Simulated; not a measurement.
# Thermodynamics of metal silicides: hull, first phase, silicon consumed, nucleation and stability against SiO2, step by step

A worked calculation. Computed by a small Python program that keeps every step. Command: `OMP_NUM_THREADS=1 python calculate.py 3023089 3023090 out.jsonl silphase walk`. One thread of a shared host (Intel(R) Xeon(R) Processor @ 2.30GHz), about 0.01 s of CPU time with the checks. Intermediate numbers are printed to about 6 digits and carried at full precision; extremes and crossings named in words are read from the listed rows.

Entropies of formation of the solids are neglected, so heats stand for free energies. Si fractions: M5Si3 0.3750, MSi 0.5000, MSi2 0.6667.

Inputs (values chosen for the exercise, for a model metal): heat of formation of M5Si3 = -71.2 kJ/mol atoms; heat of formation of MSi = -66.1 kJ/mol atoms; heat of formation of MSi2 = -46.8 kJ/mol atoms; molar volume of M = 10.64 cm^3/mol; molar volume of Si = 12.06 cm^3/mol; Si fraction x_e at the lowest liquidus = 0.61; metal thickness t = 4.9 nm; silicon available t_Si = 31 nm; change of interface energy gamma = 0.35 J/m^2; temperature T = 1100 K; dG of SiO2 at 900 K per mole of O2 = -750 kJ/mol; dG of the oxide of M at 900 K per mole of O2 = -765 kJ/mol.

Phases: M5Si3, MSi, MSi2.

volumes of the three phases per mole of M (cm^3/mol): [15.1, 18.3, 25.9]

resistivities of the three phases (microohm cm): [61, 25, 19]

Constants: e = 1.602176634e-19 C; k_B = 8.617333262e-05 eV/K.

## Which phases are stable

A phase is stable if it lies below every straight line between a phase on its left and one on its right (M and Si at zero). Distance = its heat less the lowest such line, negative for a stable phase.

distance to the lowest tie line (kJ/mol atoms): M5Si3 -21.6250, MSi -5.3571, MSi2 -2.7333

All three are stable.

## First phase

Effective heat of formation: at the interface the mixture has the Si fraction x_e; the limiting element scales the heat, H_eff = H x_e/x if x_e < x, H (1 - x_e)/(1 - x) otherwise. The rule names the most negative as the first phase; its restriction to congruently melting phases is left out here.

H_eff (kJ/mol atoms): M5Si3 -44.4288, MSi -51.5580, MSi2 -42.8220

most negative H_eff = -51.558 kJ/mol atoms

The rule picks MSi, ahead of M5Si3 by 7.1 kJ/mol; it is not the phase with the most negative heat itself. The rule is empirical and ignores nucleation barriers.

## Thickness, silicon consumed, volume change, sheet resistance

Per phase M_a Si_b, for ample silicon (not limited to t_Si): silicide thickness = t V/V_M; silicon consumed = t (b/a) V_Si/V_M; net volume change = V/(V_M + (b/a) V_Si) - 1; the top surface lies (silicide thickness - silicon consumed) above the old interface; sheet resistance = resistivity/thickness.

Films:
```
phase  thickness (nm)  Si consumed (nm)  volume change (%)  top above old interface (nm)  sheet resistance (ohm)
M5Si3          6.9539            3.3324           -15.5292                       3.62158                 87.7200
MSi            8.4276            5.5539           -19.3833                       2.87368                 29.6643
MSi2          11.9276           11.1079           -25.4891                       0.81974                 15.9294
```

silicon consumed by MSi = 5.55395 nm

sheet resistance of MSi = 29.6643 ohm

For a given sheet resistance the silicon consumed goes as resistivity x (b/a)/V: M5Si3 2.42, MSi 1.37, MSi2 1.47. It is least for MSi, which matters on shallow junctions and thin silicon. All three reactions shrink the total volume.

## End state on a thin silicon layer

Overall Si fraction x0 = (t_Si/V_Si)/(t_Si/V_Si + t/V_M). In equilibrium the two stable phases that bracket x0 share the atoms by the lever rule.

overall Si fraction x0 = 0.848062

End state: MSi2 + Si

share of atoms in the Si-richer phase = 0.544185

## Nucleation of MSi2 from MSi and Si

Where free silicon remains, MSi + Si -> MSi2 gains dH = 3 H(MSi2) - 2 H(MSi) per mole of M; per volume dG = |dH|/V(MSi2); r* = 2 gamma/dG, W* = 16 pi gamma^3/(3 dG^2). For comparison the same with MSi forming from the elements, 2 |H(MSi)|/V(MSi).

dH of the reaction = -8.2 kJ/mol M

driving force = 0.316602 kJ/cm^3

critical radius = 2.21098 nm

barrier W* = 44.7316 eV

W*/(k_B T) = 471.898

barrier for MSi from the elements = 0.0859175 eV

The barrier is 520 times that of MSi from the elements, since little energy is left to gain: homogeneous nucleation is out of reach, and only sites that cut the interface energy (grain boundaries, triple junctions) can start it.

## Metal on SiO2

Per mole of O2: M + SiO2 -> oxide of M + (1/b) M_a Si_b has dG = G(oxide of M) - G(SiO2) + ((a + b)/b) H for each silicide; without silicide the last term is absent.

dG without silicide = -15 kJ/mol O2

dG with silicide (kJ/mol O2): M5Si3 -204.867, MSi -147.200, MSi2 -85.200

lowest dG = -204.867 kJ/mol O2

The metal reduces SiO2 even without forming a silicide.

## First phase against the interface composition

The formulas are those given above.

H_eff (kJ/mol atoms):
```
x_e      M5Si3      MSi     MSi2  first phase
0.10  -18.9867  -13.220   -7.020        M5Si3
0.20  -37.9733  -26.440  -14.040        M5Si3
0.30  -56.9600  -39.660  -21.060        M5Si3
0.36  -68.3520  -47.592  -25.272        M5Si3
0.42  -66.0736  -55.524  -29.484        M5Si3
0.48  -59.2384  -63.456  -33.696          MSi
0.54  -52.4032  -60.812  -37.908          MSi
0.60  -45.5680  -52.880  -42.120          MSi
0.66  -38.7328  -44.948  -46.332         MSi2
0.75  -28.4800  -33.050  -35.100         MSi2
```

Each phase is a triangle with its apex at its own composition. In order of x_e the first phase is M5Si3, then MSi, then MSi2. On either side of all three the ranking is that of H/x (Si-poor) or H/(1 - x) (Si-rich).

Checks made by the program: conservation of silicon atoms (relative difference below 1e-10).
